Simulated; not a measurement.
# From acoustic rate back to carrier energy E

Model: scattering rates of a carrier in a spherical band by Fermi's golden rule. Computed by a small Python program. Command: `OMP_NUM_THREADS=1 python calculate.py 3016489 3016490 out.jsonl scatter inv`. One thread of a shared host (Intel(R) Xeon(R) Processor @ 2.30GHz), about 0.02 s of CPU time with the checks.

For isotropic or elastic processes the rate listed is the momentum relaxation rate; for polar optical scattering the out-scattering rate W and the momentum rate W (1 - (k'/k) <cos>) differ. Transfer to upper valleys is left out, so total rates above their minima (about 0.3 eV in GaAs) are too low.

Inputs (values chosen for the exercise, modelled on 4H-SiC):
```
quantity                            value    unit
effective mass m                     0.35     m_0
non-parabolicity alpha                0.3    1/eV
density rho                          3210  kg/m^3
sound velocity v_l                  13600     m/s
acoustic deformation potential D_A     11      eV
temperature T                         100       K
```

Crystal: polar. Band: Kane. Impurity formula: Brooks-Herring. Further scattering: alloy.

Constants: k_B = 1.380649e-23 J/K; e = 1.602176634e-19 C; hbar = 1.054571817e-34 J s; m_0 = 9.1093837015e-31 kg.

Method. Kane band: hbar^2 k^2/(2 m) = E (1 + alpha E), speed v = hbar k/(m (1 + 2 alpha E)), states per spin, volume and energy g(E) = m k (1 + 2 alpha E)/(2 pi^2 hbar^2); overlap factors are set to 1. Masses are multiplied by m_0 and all formulas are in SI units. Acoustic deformation potential (elastic, equipartition, absorption and emission together): 1/tau = 2 pi k_B T D_A^2 g(E)/(hbar rho v_l^2).

Task: A run gave the result below. Find the carrier energy E, known to lie between 11 and 23 meV.

acoustic rate = 2.687607e+11 1/s

Result:

Each step takes the trial c = (a f_b - b f_a)/(f_b - f_a), f being the result less the target and a, b, c the logarithms of the listed values; c replaces end b, the old b replaces a if the sign of f changed, and otherwise f_a is halved.

Scan of the range:
```
carrier energy E (meV)  acoustic rate (1/s)
11.0                            2.00321e+11
12.4                            2.12909e+11
14.1                            2.27323e+11
15.9                            2.41720e+11
18.0                            2.57590e+11
20.3                            2.74020e+11
23.0                            2.92259e+11
```

False position (Illinois rule, in the logarithm of the input) inside the bracket:
```
step    end a    end b    trial  acoustic rate (1/s)
1     18.0000  20.3000  19.5335          2.68644e+11
2     20.3000  19.5335  19.5498          2.68760e+11
3     20.3000  19.5498  19.5502          2.68762e+11
4     19.5498  19.5502  19.5500          2.68761e+11
```

Acoustic rate rises at every point of a 13-point scan of the range (every second point is shown), so one value fits; it is bracketed by 18.0 and 20.3. Answer: carrier energy E = 19.55 meV.

Caution: the largest acoustic phonon energy 2 hbar v_l k is not small against k_B T, so equipartition is a rough assumption.
